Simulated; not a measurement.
# Changing the high-frequency permittivity eps_inf

Model: electron mobility of a polar semiconductor by Rode's iterative solution of the Boltzmann equation. Computed by a small Python program. Command: `OMP_NUM_THREADS=1 python calculate.py 3009315 3009316 out.jsonl rode sweep`. One thread of a shared host (Intel(R) Xeon(R) Processor @ 2.30GHz), about 0.02 s of CPU time with the checks.

The distribution is f(E) + e F l(E) (-df/dE) cos(theta) for a weak field F, theta counted from the force; l(E) is a mean free path. Elastic processes enter by their momentum rate, polar optical phonons by out- and in-scattering terms. One valley only: where upper valleys lie close, measured mobilities are lower. The density n is prescribed, even where a narrow-gap material would have more intrinsic carriers.

Inputs (values chosen for the exercise, modelled on ZnO): effective mass m = 0.263 m_0; non-parabolicity alpha = 0.17 1/eV; static permittivity eps_s = 8.1; density rho = 5610 kg/m^3; sound velocity v_l = 6600 m/s; acoustic deformation potential D_A = 7.7 eV; optical phonon energy hbar w = 70.9 meV; piezoelectric coupling K = 0.19; electron density n = 2e+18 1/cm^3; compensation ratio C = 0; temperature T = 300 K; grid points per phonon energy s = 8; iteration cap = 200.

Band: Kane. Elastic processes: acoustic, piezoelectric, impurity.

Constants: k_B = 8.617333262e-05 eV/K; m_0 = 9.1093837015e-31 kg; e = 1.602176634e-19 C; hbar = 1.054571817e-34 J s; eps_0 = 8.8541878128e-12 F/m; k_B = 1.380649e-23 J/K; hbar = 6.582119569e-16 eV s.

Method:
- Kane band: hbar^2 k^2/(2 m) = E (1 + alpha E), speed v = hbar k/(m (1 + 2 alpha E)), states per spin, volume and energy g(E) = m k (1 + 2 alpha E)/(2 pi^2 hbar^2); overlap factors are set to 1. Masses are multiplied by m_0 and all formulas are in SI units.
- The reduced Fermi level eta = E_F/(k_B T) solves n = 2 Z int g f dE with f = 1/(1 + exp(x - eta)) (Z = 1 unless valleys are given); screening length L_s = sqrt(eps_s eps_0 k_B T/(e^2 dn/deta)), dn/deta = 2 Z int g f (1 - f) dE.
- Integrals over x = E/(k_B T) use 160 Gauss-Legendre points in u = sqrt(x) from 0 to sqrt(max(eta, 0) + 32).
- N_I = n (1 + C)/(1 - C).
- Phonon occupation N_q = 1/(exp(hbar w/(k_B T)) - 1).
- Acoustic deformation potential (elastic, equipartition, absorption and emission together): 1/tau = 2 pi k_B T D_A^2 g(E)/(hbar rho v_l^2).
- Piezoelectric (elastic, unscreened, momentum relaxation): 1/tau = e^2 K^2 k_B T m (1 + 2 alpha E)/(2 pi eps_s eps_0 hbar^3 k), with alpha = 0 for a parabolic band.
- Singly charged impurities, momentum relaxation: 1/tau = N_I e^4 m (1 + 2 alpha E) Phi/(8 pi (eps_s eps_0)^2 hbar^3 k^3), with alpha = 0 for a parabolic band.
- Brooks-Herring: Phi = ln(1 + b) - b/(1 + b), b = 4 k^2 L_s^2.
- Polar optical, unscreened: W = e^2 w (1/eps_inf - 1/eps_s) m (1 + 2 alpha E') ln|(k + k')/(k - k')| / (4 pi eps_0 hbar^2 k), times N_q for absorption (E' = E + hbar w) and N_q + 1 for emission (E' = E - hbar w > 0), with alpha = 0 for a parabolic band; mean cosine of the angle <cos> = (k^2 + k'^2)/(2 k k') - 1/ln|(k + k')/(k - k')|.
- Energy grid E_j = (j + 1/2) hbar w/s, j = 0, 1, ..., up to (max(eta, 0) + 18) k_B T, so that E_j +/- hbar w are grid points; l = 0 beyond the grid; integrals are sums times the spacing.
- With f' = f(E'): out-scattering S_o = sum over absorption and emission of W (1 - f')/(1 - f); nu = sum of elastic rates; the in-scattering weights are c+ = W_abs <cos> (1 - f')/(1 - f) for E' = E + hbar w and c- likewise for emission.
- Iteration: l_new(E) = [v(E) + c+ l(E + hbar w) + c- l(E - hbar w)]/(nu + S_o), from l = 0.
- mu = e sum g v l f (1 - f) / (3 k_B T sum g f) over the grid; stop when mu changes by less than 1e-8 of itself.
- Self-energy RTA: l = v/(nu + S_o), the first iteration. Momentum RTA: l = v/(nu + S_o - c+ v(E + hbar w)/v - c- v(E - hbar w)/v), listed only where the denominator is positive on the whole grid. The polar-only value solves the same system with nu = 0; the elastic value takes l = v/nu.

One run for each value; columns: (1) high-frequency permittivity eps_inf; (2) polar-phonon mobility (cm^2/(V s)); (3) mobility mu (cm^2/(V s)); (4) error of the self-energy RTA (%):
```
(1)     (2)     (3)      (4)
3.24    284  135.97  -20.976
4.56    548  183.31  -17.898
5.22    771  208.22  -16.291
5.88   1127  235.71  -14.537
6.54   1784  268.40  -12.460
7.20   3403  312.01   -9.614
7.86  13933  383.96   -4.248
```

Give the missing row, high-frequency permittivity eps_inf = 3.90.

Computed row; columns: (1) high-frequency permittivity eps_inf; (2) polar-phonon mobility (cm^2/(V s)); (3) mobility mu (cm^2/(V s)); (4) error of the self-energy RTA (%):
```
(1)   (2)     (3)      (4)
3.90  395  159.55  -19.443
```

Interpolating between the two neighbouring rows (linearly) misses most in polar-phonon mobility (cm^2/(V s)), by 5.3 %. Over the rows, polar-phonon mobility (cm^2/(V s)) rises from 284 to 13900 (exponent d ln y / d ln x 1.8 between the first rows and 16 between the last); mobility mu (cm^2/(V s)) rises from 136 to 384 (exponent d ln y / d ln x 0.86 between the first rows and 2.4 between the last); error of the self-energy RTA (%) rises from -21.0 to -4.25 (exponent d ln y / d ln x -0.41 between the first rows and -9.3 between the last). The polar mobility times (1/eps_inf - 1/eps_s) is constant: 52.52 in the first row and 52.52 in the last.
